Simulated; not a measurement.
# From one set of inputs to another, one input at a time

Model: low-temperature mobility of a two-dimensional electron gas with static screening. Computed by a small Python program. Command: `OMP_NUM_THREADS=1 python calculate.py 3006282 3006283 out.jsonl twodeg ladder`. One thread of a shared host (Intel(R) Xeon(R) Processor @ 2.30GHz), about 0.03 s of CPU time with the checks.

One subband is filled, the gas is degenerate and scatters at the Fermi circle; one permittivity serves on both sides of the interface. All formulas are in SI units, masses times m_0. Piezoelectric and polar phonons are left out, and n_s is taken as set by a gate, independent of N_i.

The inputs printed are set A. Set A is modelled on a GaN heterojunction; the values taken over come from a set modelled on a silicon inversion layer. Inputs not listed in the table keep their values of set A, so the rows need not describe a real material.

Inputs (values chosen for the exercise, modelled on a GaN heterojunction): in-plane mass m = 0.203 m_0; mass across the layer m_z = 0.206 m_0; permittivity eps = 9.61; valley degeneracy g_v = 1; sheet density n_s = 2.3e+11 1/cm^2; depletion charge N_d = 2.8e+10 1/cm^2; roughness height Delta = 0.37 nm; correlation length Lambda = 3.3 nm; remote charge density N_i = 2.1e+10 1/cm^2; distance d of the charges from the interface = 2.5 nm; density rho = 6150 kg/m^3; sound velocity v_l = 8150 m/s; deformation potential D_A = 8.1 eV; temperature T = 20 K.

Wave function: Fang-Howard. Roughness spectrum: Gaussian.

Constants: m_0 = 9.1093837015e-31 kg; e = 1.602176634e-19 C; eps_0 = 8.8541878128e-12 F/m; hbar = 1.054571817e-34 J s; k_B = 1.380649e-23 J/K.

Method:
- k_F = sqrt(2 pi n_s/g_v); E_F = hbar^2 k_F^2/(2 m); q_TF = g_v m e^2/(2 pi eps eps_0 hbar^2); Fang-Howard parameter b = [12 m_z e^2 (N_d + 11 n_s/32)/(eps eps_0 hbar^2)]^(1/3), mean depth 3/b; effective field F = e (N_d + n_s/2)/(eps eps_0).
- Form factors with u = q/b: screening G(q) = [1 + 9u/8 + 3u^2/8]/(1 + u)^3, remote charge P(q) = exp(-q d)/(1 + u)^3. Dielectric function eps(q) = 1 + q_TF G(q)/q, with q = 2 k_F sin(theta/2).
- Roughness: <|U|^2> = (e F)^2 S(q), S = pi Delta^2 Lambda^2 exp(-q^2 Lambda^2/4).
- 1/tau_t = (m/(pi hbar^3)) int_0^pi (1 - cos theta) <|U|^2>/eps(q)^2 dtheta; the quantum rate 1/tau_q drops the factor (1 - cos theta); 200 Gauss-Legendre points in s with theta = pi s^2, s from 0 to 1; mu = e tau_t/m.
- Remote charges: <|U|^2> = N_i [e^2 P(q)/(2 eps eps_0 q)]^2.
- Unscreened deformation potential in equipartition: 1/tau = m D_A^2 k_B T I/(rho v_l^2 hbar^3), I = int |psi|^4 dz = 3 b/16 for the Fang-Howard function (used for both wave-function options); mu = e tau/m. Bloch-Grueneisen temperature T_BG = 2 hbar v_l k_F/k_B.
- At the Fermi circle the rates add, so 1/mu is the sum; sheet resistance 1/(n_s e mu); mean free path hbar k_F mu/e; the quantum time adds the rates 1/tau_q, with the isotropic acoustic rate e/(m mu).

Each row keeps all changes above it:
```
input moved                                           from       to  mobility mu (cm^2/(V s))  roughness mobility (cm^2/(V s))  sheet resistance (ohm)
set A                                                    -        -                     77140                       5.8666e+05                   351.8
depletion charge N_d (1/cm^2)                      2.8e+10  4.9e+11                     25185                       4.6804e+04                  1077.5
permittivity eps                                      9.61     11.8                     28368                       5.1620e+04                   956.6
remote charge density N_i (1/cm^2)                 2.1e+10  1.1e+11                     10901                       5.1620e+04                  2489.5
distance d of the charges from the interface (nm)      2.5      2.4                     10616                       5.1620e+04                  2556.3
temperature T (K)                                       20       10                     10761                       5.1620e+04                  2521.7
deformation potential D_A (eV)                         8.1       13                     10533                       5.1620e+04                  2576.3
correlation length Lambda (nm)                         3.3      4.7                      9094                       2.9068e+04                  2984.1
```

Which inputs carry the difference?

Mobility mu goes from 77100 to 9090, a factor 0.118 in all. The largest single move comes from depletion charge N_d (a factor 0.326), and permittivity eps works against it (a factor 1.13). Roughness mobility goes from 587000 to 29100, a factor 0.0495 in all. The largest single move comes from depletion charge N_d (a factor 0.0798). Sheet resistance goes from 352 to 2980, a factor 8.48 in all. The largest single move comes from depletion charge N_d (a factor 3.06), and permittivity eps works against it (a factor 0.888). The single moves hold for this order of the switches; the total does not depend on the order.

Caution (all rows): k_B T exceeds a quarter of E_F, so scattering at the Fermi circle alone and zero-temperature screening are rough. Caution (rows set A, depletion charge N_d, permittivity eps, remote charge density N_i, distance d of the charges from the interface): T is not well above T_BG, where phonon scattering freezes out faster than equipartition says; the acoustic mobility is a lower bound. Caution (rows temperature T, deformation potential D_A, correlation length Lambda): T is below the Bloch-Grueneisen temperature T_BG, so equipartition fails: the acoustic mobility is only a lower bound and the acoustic share of 1/mu is overstated.

Extremes, crossings and ranges named in words are read from the listed rows.
